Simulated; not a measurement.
Inside a calculation. Model: silicon, its oxide and volatile SiO: active and passive oxidation, oxide removal in vacuum and hydrogen. Computed by a small Python program that keeps every step. Command: `OMP_NUM_THREADS=1 python calculate.py 3006847 3006848 out.jsonl sioeq walk`. One thread of a shared host (Intel(R) Xeon(R) Processor @ 2.30GHz), about 0.01 s of CPU time with the checks. Intermediate numbers are printed to about 6 digits and carried at full precision; extremes and crossings named in words are read from the listed rows.

Ideal gases, pure solids, standard pressure 1e5 Pa; N_Si = 49.9 atoms/nm^3, N_ox = 22.1 SiO2/nm^3, masses SiO 44.085 u and O2 31.998 u.

Inputs (values chosen for the exercise, modelled on the Si-O-H system):

| quantity | value | unit |
|---|---|---|
| dH of Si + SiO2 -> 2 SiO(g) | 684.9 | kJ/mol |
| dS of Si + SiO2 -> 2 SiO(g) | 334 | J/(mol K) |
| temperature T | 1320 | K |
| total pressure p | 1 | Pa |
| oxidant fraction y | 1500 | ppm |
| sticking coefficient s | 0.097 | - |
| oxide thickness d | 2.5 | nm |
| evaporation coefficient alpha of SiO | 0.0092 | - |

Ambient: O2 at low pressure (molecular flow).

Constants: R = 8.314462618 J/(mol K); u = 1.6605390666e-27 kg; k_B = 1.380649e-23 J/K; e = 1.602176634e-19 C; N_A = 6.02214076e+23 1/mol.

## SiO pressure over Si and SiO2

At the Si/SiO2 contact p_eq(SiO) = 1e5 Pa x exp[-(dH - T dS)/(2 R T)]. Free evaporation: flux = alpha p_eq/sqrt(2 pi M k_B T); two SiO remove one SiO2, so the oxide thins at flux/(2 N_ox).

p_eq(SiO) = 1.48577 Pa

evaporation flux = 149.297 1/(nm^2 s)

thinning rate = 3.37776 nm/s

time to remove the oxide in vacuum = 0.740136 s

p_eq rises a decade for each 97 K. Caution: real oxides go by voids that nucleate and spread, which takes longer than uniform thinning.

## Active or passive

At the Si/SiO2 contact p_eq(SiO) = 1e5 Pa x exp[-(dH - T dS)/(2 R T)]. Molecular flow: each O2 that sticks makes two SiO. The surface stays bare (active) while 2 s p_ox/sqrt(M_O2) < alpha p_eq/sqrt(M_SiO), so p_c = alpha p_eq sqrt(M_O2/M_SiO)/(2 s). Etch rate when active = 2 s x flux of O2/N_Si. p_ox = y p.

oxidant pressure p_ox = 0.0015 Pa

critical pressure p_c = 0.0600280 Pa

p_ox/p_c = 0.0249884

etch rate at min(p_ox, p_c) = 4.48579 nm/min

temperature above which the surface stays bare = 1180.43 K

Active: the surface is free of oxide and is etched in step with the oxidant pressure.

## Removing the oxide in this ambient

The net loss of SiO is the evaporation flux alpha p_eq/sqrt(2 pi M k_B T) times (1 - p_ox/p_c); time = 2 N_ox d/flux; none if the net flux is not positive (shown as 0).

net flux of SiO = 145.566 1/(nm^2 s)

bake time = 0.759105 s

The bake takes 1.0 times as long as in vacuum.

## The boundary against temperature

The formulas are those given above.

Boundary:

| T (K) | p_eq(SiO) (Pa) | p_c (Pa) | largest etch rate, at p_ox = p_c (nm/min) | state at p_ox |
|---|---|---|---|---|
| 973 | 2.18399e-05 | 8.82372e-07 | 3.07348e-03 | passive |
| 1048 | 4.51733e-04 | 1.82509e-05 | 6.12545e-02 | passive |
| 1123 | 6.23424e-03 | 2.51875e-04 | 8.16640e-01 | passive |
| 1198 | 6.19384e-02 | 2.50243e-03 | 7.85541e+00 | active |
| 1273 | 4.69502e-01 | 1.89688e-02 | 5.77644e+01 | active |
| 1348 | 2.84071e+00 | 1.14770e-01 | 3.39641e+02 | active |
| 1423 | 1.42170e+01 | 5.74395e-01 | 1.65441e+03 | active |
| 1498 | 6.05561e+01 | 2.44658e+00 | 6.86814e+03 | active |

From 973 to 1498 K the tolerated oxidant rises by 6.4 decades, with the slope dH/2 = 3.55 eV. The given ambient is active in 5 of the eight rows. At 973 K a bare surface needs under 8.8e-7 Pa of oxidant, which is why cool epitaxy needs ultraclean gas, low pressure or high vacuum. Caution: above about 1 Pa the flow is no longer molecular, so the hottest rows are out of range.

Checks made by the program: van 't Hoff slope (relative difference below 1e-10).
